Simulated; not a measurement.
Inside a calculation. Model: MOS capacitor with interface traps: C-V stretch-out, conductance peak and subthreshold swing. Computed by a small Python program that keeps every step. Command: `OMP_NUM_THREADS=1 python calculate.py 3003516 3003517 out.jsonl mostraps walk`. One thread of a shared host (Intel(R) Xeon(R) Processor @ 2.30GHz), about 0.01 s of CPU time with the checks. Intermediate numbers are printed to about 7 digits and carried at full precision; extremes and crossings named in words are read from the listed rows.

Energies at the interface are counted from the valence band. psi > 0 means bending towards depletion, so the surface potential is -psi. Boltzmann statistics, full ionisation, no quantum confinement. Traps are neutral when filled up to E_n, with a sharp (zero-temperature) occupation.

Inputs (values chosen for the exercise, modelled on beta-Ga2O3, with an insulator like Al2O3): gap E_g = 4.86 eV; electron mass m_e = 0.29 m_0; valleys M_c = 1; hole mass m_h = 2.91 m_0; dielectric constant eps_s = 10.1; doping N = 6.9e+17 cm^-3; insulator constant eps_ox = 9.18; insulator thickness t_ox = 7 nm; work-function difference phi_ms = -0.95 V; fixed charge N_f = -9.8e+10 cm^-2; trap density D_0 = 8.9e+11 cm^-2 eV^-1; neutrality level E_n = 2.16 eV; capture cross-section sigma = 1e-17 cm^2; band bending towards depletion psi = 0.82 V; temperature T = 300 K; edge density D_1 = 6.7e+12 cm^-2 eV^-1; tail width w = 0.13 eV.

Substrate: n-type. Trap spectrum: U-shaped.

Constants: m_0 = 9.1093837015e-31 kg; k_B = 1.380649e-23 J/K; h = 6.62607015e-34 J s; k_B = 8.617333262e-05 eV/K; eps_0 = 8.8541878128e-12 F/m; e = 1.602176634e-19 C.

## Substrate and insulator

N_c = 2 M_c (2 pi m_e k_B T/h^2)^(3/2) and N_v = 2 (2 pi m_h k_B T/h^2)^(3/2), masses in units of m_0. n_i = sqrt(N_c N_v) exp(-E_g/2 k_B T); E_F = E_g - k_B T ln(N_c/N); phi_B = (k_B T/e) ln(N/n_i); L_D = sqrt(eps_s eps_0 k_B T/(e^2 N)); C_ox = eps_ox eps_0/t_ox.

k_B T = 0.02585200 eV

n_i = 3.327262e-22 cm^-3

bulk E_F = 4.815098 eV

phi_B = 2.340386 V

Debye length L_D = 4.573012 nm

C_ox = 1.161163 microF/cm^2

effective density of states of the majority band = 3.918944e+18 cm^-3

Caution: the bulk E_F lies within 3 k_B T of the majority band, where the dopants may be only partly ionised.

## Charges at the given band bending

With u = psi/k_B T and r = (n_i/N)^2: F = sqrt(exp(-u) + u - 1 + r (exp(u) - u - 1)); Q_s = +sign(u) sqrt(2) eps_s eps_0 (k_B T/e) F/L_D; C_s = (eps_s eps_0/(sqrt(2) L_D)) |1 - exp(-u) + r (exp(u) - 1)|/F; at high frequency, below strong inversion, the terms in r are dropped. D(E) = D_0 + D_1 [exp(-E/w) + exp(-(E_g - E)/w)]. E_F at the interface is E_s = E_F - psi; Q_it = -e int from E_n to E_s of D(E) dE; C_it = e D(E_s) (per volt); V_G = phi_ms - psi - (Q_s + Q_it + e N_f)/C_ox.

E_s = 3.995098 eV

Q_s = 0.3962603 microC/cm^2

C_s = 0.2494877 microF/cm^2

C_s at high frequency = 0.2494877 microF/cm^2

D(E_s) = 8.986432e+11 cm^-2 eV^-1

Q_it = -0.2618535 microC/cm^2

C_it = 0.1439785 microF/cm^2

gate voltage V_G = -1.872230 V

The traps hold negative charge because E_s lies above E_n. Caution: traps deeper than about 24 k_B T and minority carriers reach equilibrium slowly or not at all, so the charges here are limits for very slow sweeps.

## Capacitances, high-low extraction and swing

C_LF = [1/C_ox + 1/(C_s + C_it)]^-1; C_HF = [1/C_ox + 1/C_s(HF)]^-1; high-low estimate D = [(1/C_LF - 1/C_ox)^-1 - (1/C_HF - 1/C_ox)^-1]/e; stretch-out |dV_G/d psi| = 1 + (C_s + C_it)/C_ox; swing factor at this bending (the subthreshold swing when psi lies between phi_B and 2 phi_B) S = ln(10) (k_B T/e)(1 + (C_s(HF) + C_it)/C_ox).

C_LF = 0.2938826 microF/cm^2

C_HF = 0.2053633 microF/cm^2

high-low estimate of D = 8.986432e+11 cm^-2 eV^-1

stretch-out = 1.338855

swing factor S = 79.69726 mV/decade

The traps add 7.38 mV/decade to the swing, whose thermal limit is 59.5; psi is below phi_B, so S is not yet the subthreshold swing of a transistor.

## Conductance peak

v = sqrt(3 k_B T/m) with the majority mass; surface density n_s = N exp(-psi/k_B T); tau = 1/(sigma v n_s); for a continuum of levels G_p/omega = C_it ln(1 + omega^2 tau^2)/(2 omega tau), which peaks at omega tau = 1.98, the frequency 1.98/(2 pi tau); potential fluctuations are left out.

v = 2.168799e+07 cm/s

n_s = 11573.25 cm^-3

trap time constant = 398405.4 s

peak frequency = 7.909702e-07 Hz

peak of G_p/omega = 0.05793280 microF/cm^2

The peak lies below 100 Hz: these traps are too slow for the usual window and need a higher temperature.

## The C-V curve with and without traps

C/C_ox = 1/(1 + C_ox/(C_s + C_it)) at low frequency; without traps C_it = Q_it = 0; the high-frequency column uses C_s(HF) alone.

Along the curve:
```
psi (V)  E_s (eV)    V_G (V)  V_G, no traps (V)  C_LF/C_ox  C_LF/C_ox, no traps  C_HF/C_ox  D (cm^-2 eV^-1)
0.0129   4.802198  -0.567925          -0.969437  0.6826890            0.5894976  0.5894976     5.185109e+12
0.2400   4.575098  -1.043682          -1.353691  0.3901790            0.2926464  0.2926464     1.638678e+12
0.4670   4.348098  -1.386780          -1.657826  0.3002603            0.2237711  0.2237711     1.020602e+12
0.6930   4.122098  -1.700902          -1.942264  0.2649170            0.1899032  0.1899032     9.129586e+11
0.9200   3.895098  -2.005442          -2.218588  0.2457636            0.1683917  0.1683917     8.940050e+11
1.1500   3.665098  -2.307657          -2.492499  0.2328271            0.1529662  0.1529662     8.906827e+11
1.3700   3.445098  -2.592639          -2.750454  0.2235853            0.1417426  0.1417426     8.901257e+11
1.6000   3.215098  -2.887371          -3.016940  0.2159419            0.1324040  0.1324040     8.900214e+11
```

The same range of bending takes 2.319 V with traps and 2.048 V without: a stretch-out of 13.3 %. The minimum of C_LF/C_ox among these rows rises from 0.132 to 0.216. Fixed charge shifts both curves rigidly by +0.014 V, while the shift from trap charge keeps one sign here and varies with the bending. Caution: with a gap of more than 50 k_B T deep traps and minority carriers reach equilibrium slowly or not at all, so this curve is a limit for very slow sweeps.

Checks made by the program: C_s against a finite difference of Q_s (relative difference below 1e-10); C_it against a finite difference of Q_it (relative difference below 1e-10).
